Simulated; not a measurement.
Inside a calculation. Model: surface segregation during layer-by-layer epitaxy: two-layer exchange kinetics and the shape of quantum wells and delta layers. Computed by a small Python program that keeps every step. Command: `OMP_NUM_THREADS=1 python calculate.py 3022182 3022183 out.jsonl mbeseg walk`. One thread of a shared host (Intel(R) Xeon(R) Processor @ 2.30GHz), about 0.02 s of CPU time with the checks. Intermediate numbers are printed to about 7 digits and carried at full precision; extremes and crossings named in words are read from the listed rows.

Atoms A and B exchange only between the growing layer and the one below it. B is supplied for N layers, then pure A follows.

Inputs (values chosen for the exercise, close to those used for indium in GaAs): barrier E1 for B to move up = 1.78 eV; segregation energy E_s = 0.19 eV; attempt frequency nu = 10 THz; growth rate G = 0.1 layers/s; share x0 of B in the flux during the well = 0.1; layers in the well N = 2; layer thickness = 2.83 angstrom; temperature T = 380 C.

Constants: k_B = 8.617333262e-05 eV/K.

## Exchange rates

p1 = nu exp(-E1/(k_B T)) (B up, A down), p2 = nu exp(-(E1 + E_s)/(k_B T)) (B down); time per layer tau = 1/G; K = p1/p2. Temperatures in kelvin are T(C) + 273.15. Dilute equilibrium share passed up per layer R_eq = K/(1 + K).

p1 = 0.1842136 1/s

p2 = 0.006298838 1/s

p1 tau = 1.842136

K = 29.24564

R_eq = 0.9669374

Exchange and growth compete.

## The second layer

Each layer is deposited complete with B share x_dep and then exchanges for the time tau = 1/G with the layer below, whose share is b (total c = s + b fixed): ds/dt = p1 b (1 - s) - p2 s (1 - b), s(0) = x_dep. With the roots s1 < s2 of the right side, (s - s1)/(s - s2) = [(s(0) - s1)/(s(0) - s2)] exp(-(p1 - p2)(s2 - s1) tau). The lower layer is then buried with c - s, and s becomes the b of the next layer. Layer 1 is deposited on pure A with share x0; with nothing to lift from below, take b = 0 and s(0) = x0 for it. Then layer 2 has x_dep = x0.

share in layer 1 after its exchange = 0.09700635

root s1 for layer 2 = 0.1890959

root s2 for layer 2 = 1.078718

share in layer 2 after its exchange = 0.1721441

share buried in layer 1 = 0.02486226

## Buried profile

In the dilute tail each layer passes up the share R = R_eq (1 - exp(-(p1 + p2) tau)); decay length = -layer thickness/ln R. Index 0 is the last layer of pure A below the well. Share of B outside the intended layers 1..N = 1 - (sum over 1..N)/(N x0).

Share of B:
```
layer  intended      buried
0           0.0  0.00299365
1           0.1  0.02486226
2           0.1  0.03522677
3           0.0  0.02721646
4           0.0  0.02131722
5           0.0  0.01686972
6           0.0  0.01345627
7           0.0  0.01079992
8           0.0  0.00871016
12          0.0  0.00380360
17          0.0  0.00140064
27          0.0  0.00019723
```

share passed up R = 0.8230531

decay length = 14.53260 angstrom

peak share (largest buried share) = 0.03522677

share of B outside the well = 0.6995549

The peak reaches 35 % of x0. B is missing at the lower interface and trails into the cap. Caution: two-layer exchange with complete layers is a simplification that can understate segregation at low temperature; desorption, step-edge exchange and surfactants are left out.

## Kinetic against equilibrium segregation over temperature

R_eq = K/(1 + K).

Segregation:
```
T (C)        p1 tau       R_eq             R  decay length (angstrom)  peak share
260    1.492644e-03  0.9842576  1.491513e-03                  0.43485  0.09998275
300    2.229677e-02  0.9791006  2.204480e-02                  0.74187  0.09969596
340    2.340528e-01  0.9732980  2.080375e-01                  1.80251  0.09382218
380    1.842136e+00  0.9669374  8.230531e-01                 14.53260  0.03522677
420    1.142659e+01  0.9601101  9.601036e-01                 69.50914  0.00942087
460    5.807977e+01  0.9529063  9.529063e-01                 58.66657  0.01100944
500    2.494998e+02  0.9454109  9.454109e-01                 50.41365  0.01263430
540    9.286130e+02  0.9377020  9.377020e-01                 43.99664  0.01427283
```

The decay length peaks at 420 C among these rows: below, exchange is too slow; above, equilibrium rules and K = exp(E_s/(k_B T)) falls. p1 tau passes 1 between 340 and 380 C, below which sharp interfaces can be grown. Caution: decay lengths below one layer thickness are only formal.

Checks made by the program: closed form against integration of the exchange equation (relative difference below 1e-10); conservation of B (relative difference below 1e-10).
